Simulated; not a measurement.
# Changing the width sigma of ln R

Model: competing polymorphs of an oxide film: bulk, surface, grain-boundary, dopant and field terms. Computed by a small Python program. Command: `OMP_NUM_THREADS=1 python calculate.py 3016199 3016200 out.jsonl polymorph sweep`. One thread of a shared host (Intel(R) Xeon(R) Processor @ 2.30GHz), about 0.01 s of CPU time with the checks.

Phases: monoclinic m (reference), polar orthorhombic o, tetragonal t. Free energies per formula unit (f.u.); 1 J/m^2 x angstrom^3/nm = 6.241509 meV.

Inputs (values chosen for the exercise, of the order of those of hafnia and zirconia):
```
quantity                                    value          unit
energy of the polar phase o over m           78.4      meV/f.u.
energy of the tetragonal phase t over m       103      meV/f.u.
entropy of o over m                        0.0091  meV/(f.u. K)
entropy of t over m                          0.05  meV/(f.u. K)
surface energy of m                           3.1         J/m^2
surface energy of o                          2.81         J/m^2
surface energy of t                          2.59         J/m^2
grain-boundary energy over surface energy    0.45             -
volume per formula unit Omega                  34    angstrom^3
film thickness h                               17            nm
grain radius R                                 14            nm
temperature T                                1100             K
dopant content x                              1.4             %
shift of o per % of dopant                   -8.4      meV/f.u.
shift of t per % of dopant                    -17      meV/f.u.
interlayer thickness (SiO2)                  0.76            nm
```

Geometry: columnar grains in a film.

permittivities of m, o, t: 17  25  45

Method:
- Bulk term b = H - T S + (shift) x, zero for m. The undoped bulk turns from m to t at T = H_t/S_t.
- With G = b + gamma Omega A (b the bulk free energy per formula unit, A the area per volume), two phases i, j cross at A_ij = (b_j - b_i)/(Omega (gamma_i - gamma_j)); o has a window only if A_mo < A_ot.
- Grain radii are log-normal by volume with median R and width sigma; the share with A above A* is that with radius below R*, R* = f_b/(A* - 2/h) (all grains if A* <= 2/h), share = (1/2) erfc[-ln(R*/R)/(sqrt 2 sigma)]. Effective permittivity of a layer of thickness h built of such grains, taken in parallel: sum of share x eps; EOT = interlayer + 3.9 h/eps.

One run for each value:
```
width sigma of ln R  share of o  effective permittivity
0.1                           0                  17.000
0.2                           0                  17.000
0.3                           0                  17.001
0.4                           0                  17.040
0.5                           0                  17.239
0.6                           0                  17.655
0.7                           0                  18.237
0.8                           0                  18.903
```

Over the rows, share of o does not change; effective permittivity rises from 17.0 to 18.9.

Extremes, crossings and ranges named in words are read from the listed rows.
